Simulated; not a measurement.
Changing the activity of metal 1 in an alloy: Ellingham lines: oxide stability, oxygen pressures, gas ratios and reactions at interfaces. Computed by a small Python program. Command: `OMP_NUM_THREADS=1 python calculate.py 3000732 3000733 out.jsonl elling sweep`. One thread of a shared host (Intel(R) Xeon(R) Processor @ 2.30GHz), about 0.01 s of CPU time with the checks.

dG = dH - T dS with constant dH and dS, pure solids at unit activity unless said otherwise, pressures in bar. The gas reaction is 2 H2 + O2 -> 2 H2O. Melting, changes of phase, lower oxides and carbides, which would bend or add lines, are left out.

Inputs (values chosen for the exercise, modelled on NiO (oxide 1) and SiO2 (oxide 2)):
```
quantity                           value       unit
dH of oxide 1                     -471.8  kJ/mol O2
dS of oxide 1                       -172  J/(mol K)
dH of oxide 2                     -898.6  kJ/mol O2
dS of oxide 2                       -175  J/(mol K)
metal atoms per O2 in oxide 1, n       2          -
temperature T                        775          K
```

Reactions per mole of O2: 2 Ni + O2 -> oxide 1; Si + O2 -> oxide 2.

Constants: R = 8.314462618 J/(mol K).

Method. dG = dH - T dS; metal and oxide coexist at log10 p(O2) = dG/(R T ln 10). Metal 2 + oxide 1 -> metal 1 + oxide 2 has dG_x = dG_2 - dG_1 per mole of O2 moved. With metal 1 dissolved at activity a the reaction gains n R T ln a; it is at equilibrium for log10 a* = -dG_x/(n R T ln 10). The lines cross at T_x = (dH_2 - dH_1)/(dS_2 - dS_1).

One run for each value:
```
activity of metal 1 in an alloy  dG_x at the activity a (kJ/mol O2)  dG_x, pure metals (kJ/mol O2)
1.00e-08                                                    -661.87                       -424.475
1.00e-07                                                    -632.20                       -424.475
1.00e-06                                                    -602.52                       -424.475
1.00e-05                                                    -572.85                       -424.475
1.00e-04                                                    -543.17                       -424.475
1.00e-03                                                    -513.50                       -424.475
1.00e-02                                                    -483.82                       -424.475
1.00e-01                                                    -454.15                       -424.475
1.00e+00                                                    -424.48                       -424.475
```

Over the rows, dG_x at the activity a (kJ/mol O2) rises from -662 to -424; dG_x, pure metals (kJ/mol O2) does not change. dG_x falls by n R T ln 10 = 29.67 kJ for each decade of dilution; it is negative already for the pure metal.

Extremes, crossings and ranges named in words are read from the listed rows.
